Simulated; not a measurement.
# Changing the time t

Model: interstitial-substitutional diffusion of a fast metal impurity in a wafer (kick-out and dissociative mechanisms). Computed by a small Python program. Command: `OMP_NUM_THREADS=1 python calculate.py 3006881 3006882 out.jsonl kickout sweep`. One thread of a shared host (Intel(R) Xeon(R) Processor @ 2.30GHz), about 1 s of CPU time with the checks.

The metal moves as an interstitial A_i and dissolves on lattice sites either by kicking out a self-interstitial (A_i = A_s + I) or by filling a vacancy (A_i + V = A_s). With A_i at its solubility, local equilibrium and c = C_s/C_s*, self-interstitials and vacancies obey C_I/C_I* = 1/c and C_V/C_V* = c.

Inputs (values chosen for the exercise, loosely like those of a heavy transition metal in silicon):
```
quantity,value,unit
prefactor of D_i C_i*,3.7e+22,1/(cm s)
energy of D_i C_i*,3.12,eV
prefactor of D_I C_I*,1.7e+26,1/(cm s)
energy of D_I C_I*,4.94,eV
prefactor of D_V C_V*,5.5e+22,1/(cm s)
energy of D_V C_V*,4.14,eV
prefactor of the solubility C_s*,3.7e+24,1/cm^3
energy of C_s*,2.1,eV
temperature T,850,C
wafer thickness d,300,um
```

Constants: k_B = 8.617333262e-05 eV/K.

Method:
- Each transport product and the solubility is prefactor x exp(-energy/(k_B T)). D_A = D_i C_i*/C_s*, D_K = D_I C_I*/C_s*, D_F = D_V C_V*/C_s*.
- Temperatures in kelvin are T(C) + 273.15.
- Pure kick-out: the centre rises as c_m = (2/d) sqrt(pi D_K t) while c_m is small. Pure dissociative or sink-rich cases give erfc profiles with depth 2 sqrt(D_F t) or 2 sqrt(D_A t). The short time that the interstitial metal needs to fill the wafer is neglected.
- In defect-free silicon dc/dt = d/dx [(D_K/c^2 + D_F) dc/dx], c = 1 at both faces.
- Numerical solution on half the wafer: 70 cells graded towards the face (edges at (d/2)(j/70)^2.5), flux = -gradient of the potential u = -D_K/c + D_F c, start c = 1e-4, stiff integration with tolerance 1e-6; results hold three digits (further zeros are padding). Metal per area = 2 C_s* x integral of c over the half wafer.

One run for each value:
```
time t (s),"centre value c, numerical","centre value c_m, closed form",metal dissolved per area (1/cm^2)
160,0.00431,0.00430,5.03e+11
1600,0.01360,0.01361,1.43e+12
4900,0.02390,0.02382,2.37e+12
15000,0.04180,0.04167,3.87e+12
47000,0.07430,0.07377,6.34e+12
150000,0.13400,0.13178,1.03e+13
```

Give the missing row, time t (s) = 510.

Computed row:
```
time t (s)  centre value c, numerical  centre value c_m, closed form  metal dissolved per area (1/cm^2)
510                           0.00769                        0.00768                           8.55e+11
```

Interpolating between the two neighbouring rows (the first column on a logarithmic scale, the others too where they are positive) misses most in metal dissolved per area (1/cm^2), by 0.45 %. Over the rows, centre value c, numerical rises from 0.00431 to 0.134 (exponent d ln y / d ln x about 0.50 throughout); centre value c_m, closed form rises from 0.00430 to 0.132 (exponent d ln y / d ln x about 0.50 throughout); metal dissolved per area (1/cm^2) rises from 5.03e11 to 1.03e13 (exponent d ln y / d ln x 0.46 between the first rows and 0.42 between the last). The exponent of centre value c, numerical stays between 0.50 and 0.51, near 0.50: the kick-out law. At the low end the exponent of metal dissolved per area is 0.46, close to 0.50: diffusive uptake.

Extremes, crossings and ranges named in words are read from the listed rows.
